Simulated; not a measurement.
Low-temperature mobility of a two-dimensional electron gas with static screening. From one set of inputs to another, one input at a time. Computed by a small Python program. Command: `OMP_NUM_THREADS=1 python calculate.py 3025061 3025062 out.jsonl twodeg ladder`. One thread of a shared host (Intel(R) Xeon(R) Processor @ 2.30GHz), about 0.04 s of CPU time with the checks.

One subband is filled, the gas is degenerate and scatters at the Fermi circle; one permittivity serves on both sides of the interface. All formulas are in SI units, masses times m_0. Piezoelectric and polar phonons are left out, and n_s is taken as set by a gate, independent of N_i.

The inputs printed are set A. Set A is modelled on a silicon inversion layer; the values taken over come from a set modelled on a GaN heterojunction. Inputs not listed in the table keep their values of set A, so the rows need not describe a real material.

Inputs (values chosen for the exercise, modelled on a silicon inversion layer):
```
quantity                                        value    unit
in-plane mass m                                 0.186     m_0
mass across the layer m_z                       0.949     m_0
permittivity eps                                 11.5       -
valley degeneracy g_v                               2       -
sheet density n_s                             2.1e+11  1/cm^2
depletion charge N_d                            3e+10  1/cm^2
roughness height Delta                            0.7      nm
correlation length Lambda                         7.6      nm
remote charge density N_i                     2.2e+10  1/cm^2
distance d of the charges from the interface      1.6      nm
density rho                                      2329  kg/m^3
sound velocity v_l                               9110     m/s
deformation potential D_A                          13      eV
temperature T                                      10       K
```

Wave function: Fang-Howard. Roughness spectrum: Gaussian.

Constants: m_0 = 9.1093837015e-31 kg; e = 1.602176634e-19 C; eps_0 = 8.8541878128e-12 F/m; hbar = 1.054571817e-34 J s; k_B = 1.380649e-23 J/K.

Method:
- k_F = sqrt(2 pi n_s/g_v); E_F = hbar^2 k_F^2/(2 m); q_TF = g_v m e^2/(2 pi eps eps_0 hbar^2); Fang-Howard parameter b = [12 m_z e^2 (N_d + 11 n_s/32)/(eps eps_0 hbar^2)]^(1/3), mean depth 3/b; effective field F = e (N_d + n_s/2)/(eps eps_0).
- Form factors with u = q/b: screening G(q) = [1 + 9u/8 + 3u^2/8]/(1 + u)^3, remote charge P(q) = exp(-q d)/(1 + u)^3. Dielectric function eps(q) = 1 + q_TF G(q)/q, with q = 2 k_F sin(theta/2).
- Roughness: <|U|^2> = (e F)^2 S(q), S = pi Delta^2 Lambda^2 exp(-q^2 Lambda^2/4).
- 1/tau_t = (m/(pi hbar^3)) int_0^pi (1 - cos theta) <|U|^2>/eps(q)^2 dtheta; the quantum rate 1/tau_q drops the factor (1 - cos theta); 200 Gauss-Legendre points in s with theta = pi s^2, s from 0 to 1; mu = e tau_t/m.
- Remote charges: <|U|^2> = N_i [e^2 P(q)/(2 eps eps_0 q)]^2.
- Unscreened deformation potential in equipartition: 1/tau = m D_A^2 k_B T I/(rho v_l^2 hbar^3), I = int |psi|^4 dz = 3 b/16 for the Fang-Howard function (used for both wave-function options); mu = e tau/m. Bloch-Grueneisen temperature T_BG = 2 hbar v_l k_F/k_B.
- At the Fermi circle the rates add, so 1/mu is the sum; sheet resistance 1/(n_s e mu); mean free path hbar k_F mu/e; the quantum time adds the rates 1/tau_q, with the isotropic acoustic rate e/(m mu).

Each row keeps all changes above it:
```
input moved                            from       to  remote-charge mobility (cm^2/(V s))  Dingle ratio tau_t/tau_q  sheet resistance (ohm)
set A                                     -        -                            9.129e+04                     1.226                   559.7
mass across the layer m_z (m_0)       0.949    0.206                            1.263e+05                     1.286                   432.4
sheet density n_s (1/cm^2)          2.1e+11    7e+12                            3.137e+06                     3.877                   122.6
depletion charge N_d (1/cm^2)         3e+10    2e+10                            3.142e+06                     3.877                   122.0
correlation length Lambda (nm)          7.6        7                            3.142e+06                     3.327                   155.6
roughness height Delta (nm)             0.7     0.22                            3.142e+06                     2.643                    23.3
remote charge density N_i (1/cm^2)  2.2e+10  9.6e+10                            7.200e+05                     2.963                    24.2
deformation potential D_A (eV)           13      8.5                            7.200e+05                     3.456                    19.4
```

Where does the difference come from?

Remote-charge mobility goes from 91300 to 720000, a factor 7.89 in all. The largest single move comes from sheet density n_s (a factor 24.8), and remote charge density N_i works against it (a factor 0.229). Dingle ratio tau_t/tau_q goes from 1.23 to 3.46, a factor 2.82 in all. The largest single move comes from sheet density n_s (a factor 3.02), and roughness height Delta works against it (a factor 0.794). Sheet resistance goes from 560 to 19.4, a factor 0.0346 in all. The largest single move comes from roughness height Delta (a factor 0.150), and correlation length Lambda works against it (a factor 1.28). The single moves hold for this order of the switches; the total does not depend on the order.

Caution (rows set A, mass across the layer m_z): k_B T exceeds a quarter of E_F, so scattering at the Fermi circle alone and zero-temperature screening are rough. Caution (all rows): T is below the Bloch-Grueneisen temperature T_BG, so equipartition fails: the acoustic mobility is only a lower bound and the acoustic share of 1/mu is overstated.

Extremes, crossings and ranges named in words are read from the listed rows.
